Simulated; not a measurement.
Low-temperature mobility of a two-dimensional electron gas with static screening: one step, computed by a small program. Command: `OMP_NUM_THREADS=1 python calculate.py 3011313 3011314 out.jsonl twodeg walk`. One thread of a shared host (Intel(R) Xeon(R) Processor @ 2.30GHz), about 0.01 s of CPU time with the checks.

One subband is filled, the gas is degenerate and scatters at the Fermi circle; one permittivity serves on both sides of the interface. All formulas are in SI units, masses times m_0. Piezoelectric and polar phonons are left out, and n_s is taken as set by a gate, independent of N_i.

Problem. The integrands at a few angles. Form factors with u = q/b: screening G(q) = [1 + 9u/8 + 3u^2/8]/(1 + u)^3, remote charge P(q) = exp(-q d)/(1 + u)^3. Dielectric function eps(q) = 1 + q_TF G(q)/q, with q = 2 k_F sin(theta/2). Roughness: <|U|^2> = (e F)^2 S(q), S = pi Delta^2 Lambda^2/(1 + q^2 Lambda^2/2)^(3/2). Remote charges: <|U|^2> = N_i [e^2 P(q)/(2 eps eps_0 q)]^2. The last two columns are (m/(pi hbar^3)) <|U|^2>/eps(q)^2.

Inputs (values chosen for the exercise, modelled on a GaN heterojunction): in-plane mass m = 0.205 m_0; permittivity eps = 9.68; roughness height Delta = 0.42 nm; correlation length Lambda = 2.4 nm; remote charge density N_i = 1.2e+12 1/cm^2; distance d of the charges from the interface = 5.4 nm.

Wave function: Fang-Howard. Roughness spectrum: exponential.

k_F = 0.1989575 1/nm

b = 0.5635936 1/nm

q_TF = 0.8004005 1/nm

effective field F = 0.07439939 MV/cm

Constants: m_0 = 9.1093837015e-31 kg; hbar = 1.054571817e-34 J s; e = 1.602176634e-19 C; eps_0 = 8.8541878128e-12 F/m.

Give: Integrands (1e9/(s rad)).

Solution.

Integrands (1e9/(s rad)):
```
theta (degrees)  q (1/nm)       G  eps(q)  roughness  remote charges
5                  0.0174  0.9450   44.58  1.155e-01       1.575e+04
15                 0.0519  0.8496   14.09  1.144e+00       8.559e+03
30                 0.1030  0.7362    6.72  4.863e+00       3.419e+03
60                 0.1990  0.5829    3.35  1.747e+01       5.854e+02
90                 0.2814  0.4911    2.40  2.940e+01       1.264e+02
135                0.3676  0.4197    1.91  3.833e+01       2.555e+01
180                0.3979  0.3990    1.80  4.027e+01       1.463e+01
```
